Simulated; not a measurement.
Ellingham lines: oxide stability, oxygen pressures, gas ratios and reactions at interfaces: one step, computed by a small program.

dG = dH - T dS with constant dH and dS, pure solids at unit activity unless said otherwise, pressures in bar. The gas reaction is 2 CO + O2 -> 2 CO2. Melting, changes of phase, lower oxides and carbides, which would bend or add lines, are left out.

Task: Free energies and dissociation pressures. dG = dH - T dS; metal and oxide coexist at log10 p(O2) = dG/(R T ln 10).

Inputs (values chosen for the exercise, modelled on Cr2O3 (oxide 1) and SiO2 (oxide 2)):
```
quantity        value       unit
dH of oxide 1  -747.3  kJ/mol O2
dS of oxide 1    -172  J/(mol K)
dH of oxide 2  -903.9  kJ/mol O2
dS of oxide 2    -171  J/(mol K)
temperature T     600          K
```

Reactions per mole of O2: 4/3 Cr + O2 -> oxide 1; Si + O2 -> oxide 2.

Constants: R = 8.314462618 J/(mol K).

Give: dG of oxide 1; dG of oxide 2; log10 p(O2) of oxide 1; log10 p(O2) of oxide 2.

Result:

dG of oxide 1 = -644.1 kJ/mol O2

dG of oxide 2 = -801.3 kJ/mol O2

log10 p(O2) of oxide 1 = -56.07

log10 p(O2) of oxide 2 = -69.76

Oxide 2 lies lower, so its metal takes oxygen from the other oxide. Such pressures are far below any vacuum and are set only by buffers.
